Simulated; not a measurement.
Inside a calculation. Model: electron mobility of a polar semiconductor by Rode's iterative solution of the Boltzmann equation. Computed by a small Python program that keeps every step. Command: `OMP_NUM_THREADS=1 python calculate.py 3024496 3024497 out.jsonl rode walk`. One thread of a shared host (Intel(R) Xeon(R) Processor @ 2.30GHz), about 0.01 s of CPU time with the checks. Intermediate numbers are printed to about 6 digits and carried at full precision; extremes and crossings named in words are read from the listed rows.

The distribution is f(E) + e F l(E) (-df/dE) cos(theta) for a weak field F, theta counted from the force; l(E) is a mean free path. Elastic processes enter by their momentum rate, polar optical phonons by out- and in-scattering terms. One valley only: where upper valleys lie close, measured mobilities are lower. The density n is prescribed, even where a narrow-gap material would have more intrinsic carriers.

Inputs (values chosen for the exercise, modelled on Ga2O3):

| quantity | value | unit |
|---|---|---|
| effective mass m | 0.273 | m_0 |
| static permittivity eps_s | 10.2 | - |
| high-frequency permittivity eps_inf | 3.6 | - |
| density rho | 5880 | kg/m^3 |
| sound velocity v_l | 6890 | m/s |
| acoustic deformation potential D_A | 6.4 | eV |
| optical phonon energy hbar w | 44.9 | meV |
| electron density n | 1.6e+18 | 1/cm^3 |
| compensation ratio C | 0.42 | - |
| temperature T | 400 | K |
| grid points per phonon energy s | 10 | - |
| iteration cap | 200 | - |

Band: parabolic. Elastic processes: acoustic, impurity.

Constants: k_B = 8.617333262e-05 eV/K; m_0 = 9.1093837015e-31 kg; e = 1.602176634e-19 C; hbar = 1.054571817e-34 J s; eps_0 = 8.8541878128e-12 F/m; k_B = 1.380649e-23 J/K; hbar = 6.582119569e-16 eV s.

## Fermi level and screening

Parabolic band: E = hbar^2 k^2/(2 m), speed v = hbar k/m, states per spin, volume and energy g(E) = m k/(2 pi^2 hbar^2). Masses are multiplied by m_0 and all formulas are in SI units. The reduced Fermi level eta = E_F/(k_B T) solves n = 2 Z int g f dE with f = 1/(1 + exp(x - eta)) (Z = 1 unless valleys are given); screening length L_s = sqrt(eps_s eps_0 k_B T/(e^2 dn/deta)), dn/deta = 2 Z int g f (1 - f) dE. Integrals over x = E/(k_B T) use 160 Gauss-Legendre points in u = sqrt(x) from 0 to sqrt(max(eta, 0) + 32). N_I = n (1 + C)/(1 - C).

reduced Fermi level eta = -1.13449

screening length L_s = 3.65790 nm

ionised impurity density N_I = 3.91724e+18 1/cm^3

## Rates on one ladder of the grid

Phonon occupation N_q = 1/(exp(hbar w/(k_B T)) - 1). Acoustic deformation potential (elastic, equipartition, absorption and emission together): 1/tau = 2 pi k_B T D_A^2 g(E)/(hbar rho v_l^2). Singly charged impurities, momentum relaxation: 1/tau = N_I e^4 m (1 + 2 alpha E) Phi/(8 pi (eps_s eps_0)^2 hbar^3 k^3), with alpha = 0 for a parabolic band. Brooks-Herring: Phi = ln(1 + b) - b/(1 + b), b = 4 k^2 L_s^2. Polar optical, unscreened: W = e^2 w (1/eps_inf - 1/eps_s) m (1 + 2 alpha E') ln|(k + k')/(k - k')| / (4 pi eps_0 hbar^2 k), times N_q for absorption (E' = E + hbar w) and N_q + 1 for emission (E' = E - hbar w > 0), with alpha = 0 for a parabolic band; mean cosine of the angle <cos> = (k^2 + k'^2)/(2 k k') - 1/ln|(k + k')/(k - k')|. Energy grid E_j = (j + 1/2) hbar w/s, j = 0, 1, ..., up to (max(eta, 0) + 18) k_B T, so that E_j +/- hbar w are grid points; l = 0 beyond the grid; integrals are sums times the spacing. With f' = f(E'): out-scattering S_o = sum over absorption and emission of W (1 - f')/(1 - f); nu = sum of elastic rates; the in-scattering weights are c+ = W_abs <cos> (1 - f')/(1 - f) for E' = E + hbar w and c- likewise for emission.

Points j = s/2, s/2 + s, ... (the first seven rungs, or as many as the grid holds), rates in 1e12/s:

| E (meV) | v (m/s) | nu | S_o | c+ | c- |
|---|---|---|---|---|---|
| 24.695 | 178381 | 52.3897 | 85.515 | 34.9590 | 0.000 |
| 69.595 | 299456 | 18.8634 | 224.172 | 39.7708 | 62.212 |
| 114.495 | 384094 | 11.4290 | 259.940 | 40.1911 | 107.369 |
| 159.395 | 453191 | 8.3806 | 262.662 | 39.9184 | 123.229 |
| 204.295 | 513066 | 6.8038 | 257.865 | 39.4081 | 129.124 |
| 249.195 | 566649 | 5.8829 | 251.390 | 38.8028 | 131.105 |
| 294.095 | 615585 | 5.3052 | 244.830 | 38.1686 | 131.358 |

Points one phonon energy apart are coupled only to each other, so the grid falls into s independent ladders.

## The first two iterations on one ladder of the grid

Iteration: l_new(E) = [v(E) + c+ l(E + hbar w) + c- l(E - hbar w)]/(nu + S_o), from l = 0.

l after iteration 1 (nm): 1.29351  1.23215  1.41540  1.67203  1.93852  2.20252  2.46101

l after iteration 2 (all rungs but the last shown) (nm): 1.60587  1.79488  2.15054  2.60104  3.08220  3.56156

In-scattering lengthens l on the lowest rung by 24.1 % and on the second by 45.7 % in this step.

## The whole iteration

mu = e sum g v l f (1 - f) / (3 k_B T sum g f) over the grid; stop when mu changes by less than 1e-8 of itself.

Course of the iteration:

| iteration | mu (cm^2/(V s)) | relative change |
|---|---|---|
| 1 | 30.9515 | 1.00000e+00 |
| 2 | 43.2541 | 2.84427e-01 |
| 3 | 48.9877 | 1.17041e-01 |
| 4 | 51.5602 | 4.98942e-02 |
| 5 | 52.8068 | 2.36054e-02 |
| 6 | 53.3917 | 1.09553e-02 |
| 7 | 53.6819 | 5.40645e-03 |
| ... | ... | ... |
| 22 | 53.9640 | 2.58886e-07 |
| 23 | 53.9640 | 1.39948e-07 |
| 24 | 53.9640 | 7.48038e-08 |
| 25 | 53.9640 | 4.06823e-08 |
| 26 | 53.9640 | 2.18981e-08 |
| 27 | 53.9640 | 1.19740e-08 |
| 28 | 53.9640 | 6.48556e-09 |

mobility mu = 53.9640 cm^2/(V s)

iterations = 28

Converged in 28 iterations; mu rises at every step, from 30.95 to 53.96, since each step returns more of the forward-scattered current.

## Approximations against the iterative solution

Self-energy RTA: l = v/(nu + S_o), the first iteration. Momentum RTA: l = v/(nu + S_o - c+ v(E + hbar w)/v - c- v(E - hbar w)/v), listed only where the denominator is positive on the whole grid. The polar-only value solves the same system with nu = 0; the elastic value takes l = v/nu.

Mobilities:

| method | mu (cm^2/(V s)) | deviation (%) |
|---|---|---|
| iterative solution | 53.964 | 0.000 |
| self-energy RTA | 30.951 | -42.644 |
| momentum RTA | 56.433 | 4.575 |
| polar phonons alone, exact | 72.049 | 33.513 |
| elastic processes alone | 435.935 | 707.825 |
| Matthiessen's rule on the last two | 61.830 | 14.576 |

self-energy RTA mobility = 30.9515 cm^2/(V s)

polar-phonon mobility = 72.0490 cm^2/(V s)

elastic mobility = 435.935 cm^2/(V s)

error of the self-energy RTA = -42.6442 %

The self-energy RTA is 42.6 % low: it counts every polar event as a full loss of current, though forward events keep part of it. Here hbar w/k_B T = 1.30. Matthiessen's rule is 14.6 % high. The momentum RTA deviates by +4.6 %.

Checks made by the program: iterated mobility against a direct solution of the banded linear system (relative difference 8e-09).
